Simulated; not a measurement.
Sublimation growth of silicon carbide: vapour species, transport through an inert gas, growth rate and heat balance. From one set of inputs to another, one input at a time. Computed by a small Python program. Command: `OMP_NUM_THREADS=1 python calculate.py 3121468 3121469 out.jsonl pvt ladder`. One thread of a shared host (Intel(R) Xeon(R) Processor @ 2.30GHz), about 0.01 s of CPU time with the checks.

One-dimensional transport from source to seed; both surfaces are in equilibrium with SiC and carbon. Silicon is in excess in the vapour, so the carbon flux sets the growth. Molar volume of SiC 12.47 cm^3/mol; masses 28.09, 68.18 and 52.11 g/mol for Si, Si2C and SiC2.

The inputs printed are set A. Inputs not listed in the table keep their values of set A, so the rows need not describe a real material.

Inputs (values chosen for the exercise, of the order of those over SiC in contact with graphite): A(Si) = 12.8; B(Si) = 27470 K; A(Si2C) = 14.96; B(Si2C) = 34240 K; A(SiC2) = 15.14; B(SiC2) = 34100 K; seed temperature T = 2420 K; source less seed temperature = 19 K; gap L = 3.7 cm; inert gas pressure p = 1100 Pa; diffusivity at 273 K and 1e5 Pa = 0.15 cm^2/s; temperature exponent of D = 1.74; sticking coefficient alpha = 1; boule length = 3.8 cm.

Constants: k_B = 1.380649e-23 J/K; u = 1.6605390666e-27 kg; N_A = 6.02214076e+23 1/mol.

Method:
- log10(p_i/Pa) = A_i - B_i/T.
- Si/C = (p_Si + 2 p_Si2C + p_SiC2)/(p_Si2C + 2 p_SiC2); the carbon carried is p_Si2C + 2 p_SiC2.
- D = D0 (T_m/273)^n (1e5/p) at the mean temperature T_m. Flux of species i: J_i = (p_source - p_seed)/(R_d + R_i), R_d = k_B T_m L/D, R_i = 2 sqrt(2 pi m_i k_B T_m)/alpha for the two surfaces. Growth rate = (J_Si2C + 2 J_SiC2) V_m/N_A.
- Excess silicon = (J_Si + 2 J_Si2C + J_SiC2)/(J_Si2C + 2 J_SiC2) - 1.

Each row keeps all changes above it:
```
input moved                               from    to  growth rate (mm/h)  Si/C in the vapour at the seed  R_d/R_i for SiC2
set A                                        -     -             0.03012                          1.8099             75.11
gap L (cm)                                 3.7   4.6             0.02429                          1.8099             93.39
seed temperature T (K)                    2420  2510             0.07363                          1.6133             89.27
inert gas pressure p (Pa)                 1100  2200             0.03703                          1.6133            178.53
sticking coefficient alpha                   1  0.28             0.03649                          1.6133             49.99
boule length (cm)                          3.8   3.5             0.03649                          1.6133             49.99
diffusivity at 273 K and 1e5 Pa (cm^2/s)  0.15  0.12             0.02931                          1.6133             62.49
source less seed temperature (K)            19   120             0.35570                          1.6133             60.97
```

Where does the difference come from?

Growth rate goes from 0.0301 to 0.356, a factor 11.8 in all. The largest single move comes from source less seed temperature (a factor 12.1), and inert gas pressure p works against it (a factor 0.503). Si/C in the vapour at the seed goes from 1.81 to 1.61, a factor 0.891 in all. The largest single move comes from seed temperature T (a factor 0.891). R_d/R_i for SiC2 goes from 75.1 to 61.0, a factor 0.812 in all. The largest single move comes from sticking coefficient alpha (a factor 0.280), and inert gas pressure p works against it (a factor 2.00). The single moves hold for this order of the switches; the total does not depend on the order.

Extremes, crossings and ranges named in words are read from the listed rows.
